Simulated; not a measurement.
Worked calculation: crystal pulling from the melt: segregation, interface stability, heat balance and point-defect regime. Computed by a small Python program that keeps every step. Command: `OMP_NUM_THREADS=1 python calculate.py 3024291 3024292 out.jsonl pull walk`. One thread of a shared host (Intel(R) Xeon(R) Processor @ 2.30GHz), about 0.01 s of CPU time with the checks. Intermediate numbers are printed to about 5 digits and carried at full precision; extremes and crossings named in words are read from the listed rows.

A dilute solute; steady pulling with a flat interface unless it is found unstable.

Inputs (values chosen for the exercise, modelled on boron in silicon):

| quantity | value | unit |
|---|---|---|
| equilibrium coefficient k0 | 0.79 | - |
| initial melt concentration C0 | 2.4e+18 | 1/cm^3 |
| diffusivity in the melt D | 0.0001 | cm^2/s |
| kinematic viscosity nu | 0.0027 | cm^2/s |
| crystal rotation | 15 | rpm |
| pull rate V | 1.8 | mm/min |
| gradient in the melt G_L | 13 | K/cm |
| solid conductivity k_S | 22.8 | W/(m K) |
| melt conductivity k_L | 60 | W/(m K) |
| latent heat per volume L | 4230 | J/cm^3 |
| melting point T_m | 1685 | K |
| interface energy gamma | 0.44 | J/m^2 |
| frozen fraction g | 0.76 | - |
| critical ratio xi_c | 0.14 | mm^2/(min K) |

Loss from the melt surface: none.

Constants: k_B = 1.380649e-23 J/K.

## Boundary layer and effective coefficient

delta = 1.61 D^(1/3) nu^(1/6) omega^(-1/2), omega = 2 pi rpm/60; k_eff = k0/[k0 + (1 - k0) exp(-V delta/D)] (Burton, Prim and Slichter); the melt at the interface is enriched by k_eff/k0.

boundary layer delta = 222.50 micrometre

V delta/D = 0.66749

k_eff = 0.88000

enrichment at the interface = 1.1139

k_eff has moved 42.9 % of the way from k0 to 1. A 10 % ripple of V gives striations of 0.80 % in C_s, since d ln k_eff/d ln V = (1 - k_eff) V delta/D.

## Concentration at the frozen fraction g

Axial profile: C_s = k_eff C0 (1 - g)^(k_eff - 1); bulk melt C_L = C_s/k_eff. Usable fraction: the g at which C_s has changed by 30 % from its first value (0.99 at most).

C_s = 2.5065e+18 1/cm^3

C_L = 2.8483e+18 1/cm^3

usable fraction = 0.88767

C_s rises along the crystal.

## Heat balance and the ratio V/G

k_S G_S = k_L G_L + L V; the largest rate for this G_S, with G_L = 0, is k_S G_S/L. Voronkov: the crystal grows vacancy-rich if V/G_S > xi_c and interstitial-rich if below; at fixed G_L the neutral rate solves V = xi_c G_S(V).

gradient in the solid G_S = 89.868 K/cm

largest rate = 2.9064 mm/min

V/G_S = 0.20029 mm^2/(min K)

neutral pull rate = 0.84455 mm/min

V/G_S is 1.43 xi_c: vacancies survive and can cluster into voids. Latent heat makes up 62 % of the flux.

## Constitutional supercooling

Liquidus slope per concentration (van 't Hoff): |m| = k_B T_m^2 (1 - k0)/L. Solute gradient at the interface: G_C = (V/D) C_s (1 - k0)/k0. Constitutional supercooling sets in when |m| G_C > G_L. Critical C_s from the equality.

|m| = 1.9461e-21 K cm^3

|m| G_C = 0.038900 K/cm

critical C_s = 8.3766e+20 1/cm^3

ratio |m| G_C/G_L = 0.0029923

The interface is stable by this test, with a margin of 330.

## Morphological stability

Liquidus slope per concentration (van 't Hoff): |m| = k_B T_m^2 (1 - k0)/L. Solute gradient at the interface: G_C = (V/D) C_s (1 - k0)/k0. Constitutional supercooling sets in when |m| G_C > G_L. Mullins-Sekerka for a thick solute layer: a ripple of wave number w grows if S(w) = -Gam w^2 - G* + |m| G_C (w* - V/D)/(w* - (1 - k0) V/D) > 0, Gam = gamma T_m/L, G* = (k_S G_S + k_L G_L)/(k_S + k_L), w* = V/(2D) + sqrt((V/(2D))^2 + w^2). The critical C_s is that at which the maximum of S over w is zero.

critical C_s, Mullins-Sekerka = 2.4942e+21 1/cm^3

wavelength at onset = 216.11 micrometre

ratio to the constitutional value = 2.9775

The full theory allows 2.98 times more solute: the weighted gradient G* replaces G_L, and capillarity and lateral diffusion help. At g the interface is stable.

## Along the crystal

Axial profile: C_s = k_eff C0 (1 - g)^(k_eff - 1); bulk melt C_L = C_s/k_eff.

Axial profile:

| g | C_s (1/cm^3) | C_s/C_s(0) | the same for k0, no loss | C_s over constitutional limit | C_s over Mullins-Sekerka limit |
|---|---|---|---|---|---|
| 0.00 | 2.1120e+18 | 1.0000 | 1.0000 | 0.0025213 | 0.0008468 |
| 0.20 | 2.1693e+18 | 1.0271 | 1.0480 | 0.0025897 | 0.0008698 |
| 0.40 | 2.2455e+18 | 1.0632 | 1.1132 | 0.0026807 | 0.0009003 |
| 0.60 | 2.3575e+18 | 1.1162 | 1.2122 | 0.0028144 | 0.0009452 |
| 0.75 | 2.4943e+18 | 1.1810 | 1.3379 | 0.0029776 | 0.0010000 |
| 0.85 | 2.6519e+18 | 1.2557 | 1.4894 | 0.0031659 | 0.0010633 |
| 0.92 | 2.8597e+18 | 1.3540 | 1.6996 | 0.0034139 | 0.0011466 |
| 0.97 | 3.2169e+18 | 1.5232 | 2.0884 | 0.0038404 | 0.0012898 |

C_s changes by a factor 1.52 up to g = 0.97, against 2.09 for k0 without loss. Neither limit is reached.

Checks made by the program: the striation formula against a difference (relative difference below 1e-10).
